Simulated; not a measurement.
p-channel MOS with a buried SiGe layer: buried and surface channels: one step of the calculation.

Gate, insulator, undoped silicon cap (tc), undoped SiGe layer (tw), n-type body with full ionisation. One permittivity for all semiconductor layers. u is the upward band bending at the top of the SiGe layer, where the buried holes p2 sit as a sheet; the surface holes p1 sit at the insulator. Each sheet is one two-dimensional band: p = D Vt ln(1 + exp(eta)), D = m m0 q/(pi hbar^2). E0 = Eg - Vt ln(Nc/Nd) is the height of the Fermi level above the valence edge in the neutral body. Cox = eps0 eox/tox.

Problem. New u. Depletion below the SiGe: u - Vt = q Nd W^2/(2 eps0 eps_r) + q Nd W tw/(eps0 eps_r); N_dep = Nd W; eta2 = (u + kv x - Eq - E0)/Vt; us = u + q (N_dep + p2) tc/(eps0 eps_r); eta1 = (us - Eq - E0)/Vt; Vg = Vfb - us - q (N_dep + p1 + p2)/Cox. Newton step u(new) = u - (Vg(u) - Vg)/s, s = dVg/du by central differences over 1e-6 V.

Values chosen for this exercise; band and dielectric values close to those of silicon:
```
symbol    value   unit                                                                 meaning
T           300      K                                                             temperature
Eg         1.12     eV                                                                band gap
eps_r      11.7                                                          relative permittivity
Nc      2.76e19  cm^-3                                  conduction-band density of states at T
eox        7.31         relative permittivity of the gate insulator (close to silicon nitride)
tox         2.4     nm                                                     insulator thickness
Nd       1.1e18  cm^-3                             donor density of the body below the channel
Vfb        0.73      V                                                       flat-band voltage
x          0.22                                         germanium fraction of the buried layer
kv         0.76     eV                                       valence-band offset per unit of x
tc          4.1     nm                                                   silicon cap thickness
tw          8.2     nm                                             thickness of the SiGe layer
m1         0.48     m0                          density-of-states mass of holes at the surface
m2         0.38     m0                             density-of-states mass of holes in the SiGe
Eq         0.03     eV                       quantisation energy, taken equal in both channels
Vg        -0.61      V                                                            gate voltage
```

Constants: q = 1.602176634e-19 C, kB = 1.380649e-23 J/K, hbar = 1.054571817e-34 J s, m0 = 9.1093837015e-31 kg, Vt = kB T/q, eps0 = 8.8541878128e-14 F/cm where lengths are in cm. Results are converted to the units shown.

u after iteration 2 = 0.85867929 V

Wanted: W; N_dep; p2; us; p1; Vg(u); s; u after iteration 3.

Solution.

W = 24.15 nm
N_dep = 2.656e12 cm^-2
p2 = 7.695e11 cm^-2
us = 1.076 V
p1 = 4.598e12 cm^-2
Vg(u) = -0.8226 V
s = -24.53
u after iteration 3 = 0.8500 V

Range of the model: Fixed quantisation energies and sheet charges are rough: real levels rise with the field, and thin caps let the two channels merge.

A small program, about 0.02 s, one thread, Intel Xeon 2.30GHz (shared host): `OMP_NUM_THREADS=1 python calculate.py 2042098 2042099 out.jsonl`
